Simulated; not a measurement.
# Changing the temperature T

Model: Ellingham lines: oxide stability, oxygen pressures, gas ratios and reactions at interfaces. Computed by a small Python program. Command: `OMP_NUM_THREADS=1 python calculate.py 3018247 3018248 out.jsonl elling sweep`. One thread of a shared host (Intel(R) Xeon(R) Processor @ 2.30GHz), about 0.01 s of CPU time with the checks.

dG = dH - T dS with constant dH and dS, pure solids at unit activity unless said otherwise, pressures in bar. The gas reaction is 2 H2 + O2 -> 2 H2O. Melting, changes of phase, lower oxides and carbides, which would bend or add lines, are left out.

Inputs (values chosen for the exercise, modelled on Cr2O3 (oxide 1) and TiO2 (oxide 2)):

| quantity | value | unit |
|---|---|---|
| dH of oxide 1 | -745.2 | kJ/mol O2 |
| dS of oxide 1 | -165 | J/(mol K) |
| dH of oxide 2 | -939.2 | kJ/mol O2 |
| dS of oxide 2 | -174 | J/(mol K) |
| dH of the gas reaction | -492 | kJ/mol O2 |
| dS of the gas reaction | -110 | J/(mol K) |
| metal atoms per O2 in oxide 1, n | 1.333333 | - |
| activity of metal 1 in an alloy | 0.0077 | - |
| gas ratio supplied, reducing over oxidising | 10 | - |
| dH of 2 C + O2 -> 2 CO | -223 | kJ/mol O2 |
| dS of 2 C + O2 -> 2 CO | 175 | J/(mol K) |

Reactions per mole of O2: 4/3 Cr + O2 -> oxide 1; Ti + O2 -> oxide 2. Gas buffer: H2/H2O.

Constants: R = 8.314462618 J/(mol K).

Method:
- dG = dH - T dS; metal and oxide coexist at log10 p(O2) = dG/(R T ln 10).
- Metal 2 + oxide 1 -> metal 1 + oxide 2 has dG_x = dG_2 - dG_1 per mole of O2 moved. With metal 1 dissolved at activity a the reaction gains n R T ln a; it is at equilibrium for log10 a* = -dG_x/(n R T ln 10). The lines cross at T_x = (dH_2 - dH_1)/(dS_2 - dS_1).
- log10 p(O2) of the gas = dG_gas/(R T ln 10) - 2 log10(ratio); an oxide is in equilibrium with the ratio log10 r* = (dG_gas - dG_oxide)/(2 R T ln 10).
- With r* the gas ratio in equilibrium with oxide 1 (a higher ratio reduces it), r* = ratio at T_r = (dH_gas - dH_1)/(dS_gas - dS_1 + 2 R ln ratio), given only if between 300 and 2500 K. Carbon reduces oxide 1 at 1 bar of CO above T_C = (dH_C - dH_1)/(dS_C - dS_1); log10 p(CO) at T = (dG_1 - dG_C)/(2 R T ln 10).

One run for each value:

| temperature T (K) | log10 p(O2) of oxide 1 | log10 p(O2) of oxide 2 | log10 p(O2) of the gas | log10 r* of oxide 1 | log10 a* | log10 p(CO) |
|---|---|---|---|---|---|---|
| 500 | -69.230 | -89.027 | -47.652 | 11.789 | 14.847 | -18.397 |
| 638 | -52.392 | -67.804 | -36.535 | 8.928 | 11.560 | -12.497 |
| 775 | -41.607 | -54.212 | -29.414 | 7.096 | 9.454 | -8.718 |
| 912 | -34.062 | -44.703 | -24.433 | 5.814 | 7.981 | -6.074 |
| 1050 | -28.452 | -37.633 | -20.729 | 4.861 | 6.886 | -4.109 |
| 1190 | -24.091 | -32.136 | -17.850 | 4.121 | 6.034 | -2.581 |
| 1320 | -20.870 | -28.076 | -15.723 | 3.573 | 5.405 | -1.452 |
| 1460 | -18.042 | -24.513 | -13.856 | 3.093 | 4.853 | -0.462 |
| 1600 | -15.709 | -21.572 | -12.316 | 2.697 | 4.397 | 0.356 |

What does the table show, and why?

Over the rows, log10 p(O2) of oxide 1 rises from -69.2 to -15.7; log10 p(O2) of oxide 2 rises from -89.0 to -21.6; log10 p(O2) of the gas rises from -47.7 to -12.3. Against 1/T, log10 p(O2) of oxide 1 is a straight line of slope dH/(R ln 10) = -38920 K.

Extremes, crossings and ranges named in words are read from the listed rows.
